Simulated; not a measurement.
# Interface traps by the conductance method, one level: two studies

MOS capacitor on an n-type substrate; psi is the band bending, negative in depletion; only majority carriers are counted. The traps exchange electrons with the conduction band; their admittance lies in parallel with Cd, and that pair in series with Cox and Rs. w = 2 pi f.

Parameters, values chosen for the exercise; band and dielectric values close to those of germanium:

| symbol | value | unit | meaning |
|---|---|---|---|
| T | 250 | K | temperature |
| eps_r | 16.2 |  | relative permittivity |
| Nd | 2.2e15 | cm^-3 | donor density |
| EOT | 9.4 | nm | equivalent oxide thickness |
| ps | -0.194 | V | band bending psi |
| sn | 1.3e-17 | cm^2 | capture cross-section for electrons |
| vth | 3.2e7 | cm/s | thermal velocity |
| Nt | 9.6e10 | cm^-2 | density of the level |
| Rs | 0.066 | ohm cm^2 | series resistance times area |
| ft | 0.58 |  | occupation of the level at this bias |

Constants: q = 1.602176634e-19 C, kB = 1.380649e-23 J/K, Vt = kB T/q, eps0 = 8.8541878128e-14 F/cm where lengths are in cm. Results are converted to the units shown.

Each table varies one quantity; the others keep the values above.

## Sensitivity to the trap density

At the peak frequency, f = 30.835 Hz. Cox = 3.9 eps0/EOT, LD = sqrt(eps0 eps_r Vt/(q Nd)), u = psi/Vt, Cd = (eps0 eps_r/(sqrt(2) LD)) |exp(u) - 1|/sqrt(exp(u) - u - 1); ns = Nd exp(u); tau = ft/(sn vth ns), Cit = q Nt ft (1 - ft)/Vt. With x = w tau: Gp/w = Cit x/(1 + x^2), Cp = Cd + Cit/(1 + x^2). Z = Rs + 1/(i w Cox) + 1/(Gp + i w Cp); the bridge reads 1/Z = Gm + i w Cm. Ignoring Rs: Gp/w = w Cox^2 Gm/[Gm^2 + w^2 (Cox - Cm)^2].

Sensitivity to the trap density:
```
Nt (cm^-2)  Cit/Cox  Gp/w (nF/cm^2)  Cm (nF/cm^2)  Gm/w (nF/cm^2)
4.4e9       0.02170           3.986         37.94           3.205
9.5e9       0.04685           8.605         41.72           6.765
2.1e10       0.1036           19.02         50.21           14.21
4.5e10       0.2219           40.76         67.55           27.38
9.7e10       0.4784           87.87         102.3           47.19
2.1e11        1.036           190.2         161.8           65.62
4.5e11        2.219           407.6         234.7           66.47
9.8e11        4.833           887.7         296.4           48.68
2.1e12        10.36            1902         332.5           28.70
```

Gp/w is proportional to Nt, while the reading Gm/w goes from 3.21 through a maximum of 66.5 (at Nt = 4.5e11 among the rows listed) to 28.7 nF/cm^2, as Nt^(0.97) between the first two rows and Nt^(-0.69) between the last two. Once Cit exceeds Cox the oxide limits the signal, and the extraction rests on the small difference Cox - Cm.

## Admittance against frequency

Same model as above.

Results:
```
f (Hz)        x  Gp/w (nF/cm^2)  Cp (nF/cm^2)  Cm (nF/cm^2)  Gm/w (nF/cm^2)  extracted Gp/w (nF/cm^2)
0.77    0.02497           4.340         212.1         134.5           1.744                     4.340
1.6     0.05189           9.000         211.7         134.4           3.621                     9.000
3.3      0.1070           18.40         210.2         133.9           7.437                     18.40
6.7      0.2173           36.09         204.4         132.2           14.84                     36.09
14       0.4540           65.47         182.5         125.3           28.82                     65.47
59        1.913           71.39         75.59         70.41           47.86                     71.39
120       3.892           41.92         49.05         46.53           32.30                     41.92
250       8.108           21.13         40.89         37.68           17.06                     21.13
520       16.86           10.28         38.89         35.38           8.398                     10.28
1100      35.67           4.871         38.42         34.83           3.993                     4.872
2200      71.35           2.437         38.32         34.71           2.000                     2.438
```

Estimate the missing row, f = 29 Hz.

Computed row:
```
f (Hz)       x  Gp/w (nF/cm^2)  Cp (nF/cm^2)  Cm (nF/cm^2)  Gm/w (nF/cm^2)  extracted Gp/w (nF/cm^2)
29      0.9405           86.80         130.6         104.3           45.85                     86.80
```

With this row back in the table: Gp/w goes from 4.34 through a maximum of 86.8 (at f = 29 Hz among the rows listed) to 2.44 nF/cm^2; the exact peak is 87.0 nF/cm^2 at 30.8 Hz. Cp falls from 212 towards Cd = 38.3 nF/cm^2 as the traps cease to follow. Among the rows the measured Gm/w is largest at 59 Hz, above the peak of Gp/w, because Cox in series shortens the time constant.

Range of the model: In a narrow-gap semiconductor minority carriers respond as well once the bending nears the inversion point; they are left out.

Computed by a small program: `OMP_NUM_THREADS=1 python calculate.py 2030166 2030167 out.jsonl`, one thread of a shared Intel Xeon 2.30GHz, about 0.01 s for the whole run.
